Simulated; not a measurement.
p-channel MOS with a buried SiGe layer: buried and surface channels: one step of the calculation.

Gate, insulator, undoped silicon cap (tc), undoped SiGe layer (tw), n-type body with full ionisation. One permittivity for all semiconductor layers. u is the upward band bending at the top of the SiGe layer, where the buried holes p2 sit as a sheet; the surface holes p1 sit at the insulator. Each sheet is one two-dimensional band: p = D Vt ln(1 + exp(eta)), D = m m0 q/(pi hbar^2). E0 = Eg - Vt ln(Nc/Nd) is the height of the Fermi level above the valence edge in the neutral body. Cox = eps0 eox/tox.

Task. New u. Depletion below the SiGe: u - Vt = q Nd W^2/(2 eps0 eps_r) + q Nd W tw/(eps0 eps_r); N_dep = Nd W; eta2 = (u + kv x - Eq - E0)/Vt; us = u + q (N_dep + p2) tc/(eps0 eps_r); eta1 = (us - Eq - E0)/Vt; Vg = Vfb - us - q (N_dep + p1 + p2)/Cox. Newton step u(new) = u - (Vg(u) - Vg)/s, s = dVg/du by central differences over 1e-6 V.

Parameters, values chosen for the exercise; band and dielectric values close to those of silicon:
- T = 300 K (temperature)
- Eg = 1.12 eV (band gap)
- eps_r = 11.5 (relative permittivity)
- Nc = 2.8e19 cm^-3 (conduction-band density of states at T)
- eox = 3.9 (relative permittivity of the gate insulator (close to silicon dioxide))
- tox = 1.4 nm (insulator thickness)
- Nd = 4e16 cm^-3 (donor density of the body below the channel)
- Vfb = 0.55 V (flat-band voltage)
- x = 0.21 (germanium fraction of the buried layer)
- kv = 0.74 eV (valence-band offset per unit of x)
- tc = 1.2 nm (silicon cap thickness)
- tw = 11.2 nm (thickness of the SiGe layer)
- m1 = 0.6 m0 (density-of-states mass of holes at the surface)
- m2 = 0.28 m0 (density-of-states mass of holes in the SiGe)
- Eq = 0.04 eV (quantisation energy, taken equal in both channels)
- Vg = -0.97 V (gate voltage)

Constants: q = 1.602176634e-19 C, kB = 1.380649e-23 J/K, hbar = 1.054571817e-34 J s, m0 = 9.1093837015e-31 kg, Vt = kB T/q, eps0 = 8.8541878128e-14 F/cm where lengths are in cm. Results are converted to the units shown.

u after iteration 1 = 0.88095895 V

Find: W; N_dep; p2; us; p1; Vg(u); s; u after iteration 2.

Result.

W = 154.02 nm
N_dep = 6.1608e11 cm^-2
p2 = 5.8236e12 cm^-2
us = 1.0026 V
p1 = 6.1544e12 cm^-2
Vg(u) = -1.2706 V
s = -38.300
u after iteration 2 = 0.87311 V

Range of the model: Fixed quantisation energies and sheet charges are rough: real levels rise with the field, and thin caps let the two channels merge.

A small program, about 0.03 s, one thread, Intel Xeon 2.30GHz (shared host): `OMP_NUM_THREADS=1 python calculate.py 2042095 2042096 out.jsonl`
